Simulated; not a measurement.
# A single thermoelectric leg as a cooler, constant properties: effect of the leg length with contact resistance

One leg between Th and Tc = Th - dT, with R = (l/sg + 2 rc)/A and K = ka A/l. Half of the Joule heat, contacts included, reaches each end.

Z = S^2/(R K); the lowest cold side is Tc,min = (sqrt(1 + 2 Z Th) - 1)/Z, so dT,max = Z Tc,min^2/2. Qc = S Tc I - I^2 R/2 - K dT, power W = S dT I + I^2 R, COP = Qc/W. Qc is largest at I_q = S Tc/R, and COP at I_c = S dT/(R (Mz - 1)), Mz = sqrt(1 + Z (Th + Tc)/2), where COP = (Tc/dT)(Mz - Th/Tc)/(Mz + 1).

Inputs (values chosen for the exercise): size of the Seebeck coefficient S = 195 uV/K; electrical conductivity sg = 700 S/cm; thermal conductivity ka = 2.69 W/(m K); leg area A = 1.4 mm^2; hot-side temperature Th = 325 K; resistivity of each of the two contacts rc = 8e-6 ohm cm^2; temperature difference dT = 18 K.

Effect of the leg length with contact resistance:

| l (mm) | Z Th | dT,max (K) | largest Qc/A (W/cm^2) |
|---|---|---|---|
| 0.0051 | 0.01401 | 2.245 | -842.3 |
| 0.011 | 0.02876 | 4.544 | -338.2 |
| 0.024 | 0.05675 | 8.733 | -109.5 |
| 0.052 | 0.1020 | 15.07 | -16.63 |
| 0.11 | 0.1593 | 22.44 | 12.48 |
| 0.24 | 0.2193 | 29.46 | 15.46 |
| 0.52 | 0.2646 | 34.38 | 10.54 |
| 1.1 | 0.2919 | 37.19 | 5.947 |
| 2.4 | 0.3072 | 38.74 | 2.976 |

What does the table show?

Z Th rises from 0.0140 to 0.307, towards S^2 sg Th/ka = 0.322; the contacts halve it at l = 2 rc sg = 0.112 mm. The largest cooling flux goes from -842 through a maximum of 15.5 (at l = 0.24 mm among the rows listed) to 2.98 W/cm^2.

A small program, `OMP_NUM_THREADS=1 python calculate.py 2800021 2800022 out.jsonl`; Intel Xeon 2.30GHz, shared host, one thread, about 0.01 s.

Cost: the run behind this took under 0.01 s (wall time) on one thread of Intel Xeon at 2.3 GHz. The machine was shared, so the time is rough.
